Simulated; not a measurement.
p-channel MOS with a buried SiGe layer: buried and surface channels: two steps of the calculation.

Gate, insulator, undoped silicon cap (tc), undoped SiGe layer (tw), n-type body with full ionisation. One permittivity for all semiconductor layers. u is the upward band bending at the top of the SiGe layer, where the buried holes p2 sit as a sheet; the surface holes p1 sit at the insulator. Each sheet is one two-dimensional band: p = D Vt ln(1 + exp(eta)), D = m m0 q/(pi hbar^2). E0 = Eg - Vt ln(Nc/Nd) is the height of the Fermi level above the valence edge in the neutral body. Cox = eps0 eox/tox.

Parameters, values chosen for the exercise; band and dielectric values close to those of silicon: temperature T = 250 K; band gap Eg = 1.11 eV; relative permittivity eps_r = 11.9; conduction-band density of states at T Nc = 2.14e19 cm^-3; relative permittivity of the gate insulator (close to zirconium oxide) eox = 24.6; insulator thickness tox = 5.7 nm; donor density of the body below the channel Nd = 1e18 cm^-3; flat-band voltage Vfb = 0.69 V; germanium fraction of the buried layer x = 0.36; valence-band offset per unit of x kv = 0.81 eV; silicon cap thickness tc = 1.1 nm; thickness of the SiGe layer tw = 11.6 nm; density-of-states mass of holes at the surface m1 = 0.56 m0; density-of-states mass of holes in the SiGe m2 = 0.34 m0; hole mobility at the surface u1 = 90 cm^2/(V s); hole mobility in the SiGe u2 = 330 cm^2/(V s); quantisation energy, taken equal in both channels Eq = 0.03 eV; gate voltage Vg = -0.84 V.

Constants: q = 1.602176634e-19 C, kB = 1.380649e-23 J/K, hbar = 1.054571817e-34 J s, m0 = 9.1093837015e-31 kg, Vt = kB T/q, eps0 = 8.8541878128e-14 F/cm where lengths are in cm. Results are converted to the units shown.

Task 1. New u. Depletion below the SiGe: u - Vt = q Nd W^2/(2 eps0 eps_r) + q Nd W tw/(eps0 eps_r); N_dep = Nd W; eta2 = (u + kv x - Eq - E0)/Vt; us = u + q (N_dep + p2) tc/(eps0 eps_r); eta1 = (us - Eq - E0)/Vt; Vg = Vfb - us - q (N_dep + p1 + p2)/Cox. Newton step u(new) = u - (Vg(u) - Vg)/s, s = dVg/du by central differences over 1e-6 V.

u at the start = 0.82 V

Give: W; N_dep; p2; us; p1; Vg(u); s; u after iteration 1.

Result 1.

W = 22.820 nm
N_dep = 2.2820e12 cm^-2
p2 = 5.8321e12 cm^-2
us = 0.95572 V
p1 = 2.0751e10 cm^-2
Vg(u) = -0.60680 V
s = -8.3273
u after iteration 1 = 0.84800 V

Task 2. Hole sheets and mean mobility. Share p2/(p1 + p2); mean mobility (u1 p1 + u2 p2)/(p1 + p2); field in the cap q (N_dep + p2)/(eps0 eps_r).

converged u = 0.84385296 V

Wanted: p2; p1; share in the SiGe; mean mobility; field in the cap; drop across the cap.

Result 2.

p2 = 8.899e12 cm^-2
p1 = 6.599e11 cm^-2
share in the SiGe = 93.10 %
mean mobility = 313.4 cm^2/(V s)
field in the cap = 1.707 MV/cm
drop across the cap = 0.1878 V

The drop across the cap is 0.644 of the offset kv x = 0.292 eV, so the surface is the shallower well for holes.

Range of the model: Fixed quantisation energies and sheet charges are rough: real levels rise with the field, and thin caps let the two channels merge.

A small program, about 0.02 s, one thread, Intel Xeon 2.30GHz (shared host): `OMP_NUM_THREADS=1 python calculate.py 2042139 2042140 out.jsonl`
